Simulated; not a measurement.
Worked calculation: scattering rates of a carrier in a spherical band by Fermi's golden rule. Computed by a small Python program that keeps every step. Command: `OMP_NUM_THREADS=1 python calculate.py 3031902 3031903 out.jsonl scatter walk`. One thread of a shared host (Intel(R) Xeon(R) Processor @ 2.30GHz), about 0.01 s of CPU time with the checks. Intermediate numbers are printed to about 6 digits and carried at full precision; extremes and crossings named in words are read from the listed rows.

For isotropic or elastic processes the rate listed is the momentum relaxation rate; for polar optical scattering the out-scattering rate W and the momentum rate W (1 - (k'/k) <cos>) differ. Transfer to upper valleys is left out, so total rates above their minima (about 0.3 eV in GaAs) are too low.

Inputs (values chosen for the exercise, modelled on CdS):
```
quantity                               value    unit
effective mass m                       0.194     m_0
non-parabolicity alpha                  0.31    1/eV
static permittivity eps_s                8.7       -
high-frequency permittivity eps_inf      5.3       -
density rho                             4820  kg/m^3
sound velocity v_l                      4450     m/s
acoustic deformation potential D_A       8.6      eV
optical phonon energy hbar w            37.5     meV
piezoelectric coupling K                0.16       -
ionised impurity density N_I         9.4e+16  1/cm^3
temperature T                            300       K
carrier energy E                          25     meV
```

Crystal: polar. Band: Kane. Impurity formula: Conwell-Weisskopf. Further scattering: none.

Constants: m_0 = 9.1093837015e-31 kg; e = 1.602176634e-19 C; hbar = 1.054571817e-34 J s; k_B = 8.617333262e-05 eV/K; k_B = 1.380649e-23 J/K; hbar = 6.582119569e-16 eV s; eps_0 = 8.8541878128e-12 F/m.

## The band at energy E

Kane band: hbar^2 k^2/(2 m) = E (1 + alpha E), speed v = hbar k/(m (1 + 2 alpha E)), states per spin, volume and energy g(E) = m k (1 + 2 alpha E)/(2 pi^2 hbar^2); overlap factors are set to 1. Masses are multiplied by m_0 and all formulas are in SI units.

wave number k = 0.358167 1/nm

speed v = 210471 m/s

g(E) = 4.69121e+19 1/(eV cm^3)

Non-parabolicity raises g(E) by a factor 1.019 and changes the speed by a factor 0.989 against a parabolic band at the same E.

## Phonon occupation

Phonon occupation N_q = 1/(exp(hbar w/(k_B T)) - 1).

N_q = 0.306230

Above the threshold emission is favoured over absorption by (N_q + 1)/N_q = exp(hbar w/k_B T) = 4.27, apart from the density of final states.

## Acoustic phonons

Acoustic deformation potential (elastic, equipartition, absorption and emission together): 1/tau = 2 pi k_B T D_A^2 g(E)/(hbar rho v_l^2).

acoustic rate = 1.43725e+12 1/s

## Polar optical phonons

Polar optical, unscreened: W = e^2 w (1/eps_inf - 1/eps_s) m (1 + 2 alpha E') ln|(k + k')/(k - k')| / (4 pi eps_0 hbar^2 k), times N_q for absorption (E' = E + hbar w) and N_q + 1 for emission (E' = E - hbar w > 0), with alpha = 0 for a parabolic band; mean cosine of the angle <cos> = (k^2 + k'^2)/(2 k k') - 1/ln|(k + k')/(k - k')|. Momentum rate of a polar process: W (1 - (k'/k) <cos>).

Polar optical processes at E:
```
process                 W (1/s)     <cos>  momentum rate (1/s)
optical absorption  2.02296e+13  0.433397          6.28731e+12
optical emission              0  0.000000                    0
```

E lies below hbar w, so emission is forbidden. The 1/q^2 coupling favours forward scattering: for absorption <cos> = 0.43 and the momentum rate is 0.31 times W.

## Ionised impurities

Singly charged impurities, momentum relaxation: 1/tau = N_I e^4 m (1 + 2 alpha E) Phi/(8 pi (eps_s eps_0)^2 hbar^3 k^3), with alpha = 0 for a parabolic band. Conwell-Weisskopf: Phi = ln(1 + y^2), y = 4 pi eps_s eps_0 E N_I^(-1/3)/e^2 (largest impact parameter N_I^(-1/3)/2).

y = 3.32199

ionised-impurity rate = 3.44117e+12 1/s

## All rates at E

Piezoelectric (elastic, unscreened, momentum relaxation): 1/tau = e^2 K^2 k_B T m (1 + 2 alpha E)/(2 pi eps_s eps_0 hbar^3 k), with alpha = 0 for a parabolic band. Rates add: 1/tau_m is the sum, and the mean free path is v tau_m.

Momentum relaxation rates:
```
process              rate (1/s)  share (%)
acoustic            1.43725e+12    10.5927
optical absorption  6.28731e+12    46.3383
optical emission              0          0
piezoelectric       2.40256e+12    17.7071
ionised impurity    3.44117e+12    25.3618
```

momentum relaxation time tau_m = 73.7012 fs

mean free path = 15.5119 nm

The largest rate is optical absorption (46 %), then ionised impurity (25 %).

## Rates against energy

The formulas are those given above.

Momentum relaxation rates (1e12/s) and the total time:
```
E (meV)  acoustic  optical absorption  optical emission  piezoelectric  ionised impurity  tau_m (fs)
3.8       0.55129             7.11963            0.0000        6.10260           5.28387     52.4731
9.4       0.87082             6.85885            0.0000        3.89017           5.62647     57.9834
19.0      1.24723             6.48517            0.0000        2.74836           4.16734     68.2682
34.0      1.68765             6.02924            0.0000        2.06863           2.67564     80.2493
41.0      1.86313             5.85416           24.7452        1.88976           2.26009     27.3132
56.0      2.20222             5.53613           38.1191        1.62792           1.67103     20.3432
82.0      2.71707             5.11309           36.8183        1.36088           1.12331     21.2167
130.0     3.54342             4.57928           30.7485        1.10345           0.67478     24.6006
220.0     4.91220             3.98700           24.0686        0.88031           0.36684     29.2270
380.0     7.18057             3.44321           18.8475        0.71194           0.19069     32.9230
```

The largest rate is optical absorption from 3.80 to 34.0, optical emission from 41.0 to 380 meV. Crossing hbar w = 37.5 meV opens emission: tau_m goes from 80.2 to 27.3 fs between the two rows around it. The impurity rate goes between the last rows as E^-1.20; the acoustic rate follows g(E) and grows by a factor 13.0 over the table (10.0 for a parabolic band). At 3.8, 9.4, 19, 41, 56 meV hbar/tau exceeds E/2, so the golden rule loses its meaning there.

Checks made by the program: mean cosine against numerical integration over the angle (relative difference below 1e-10).
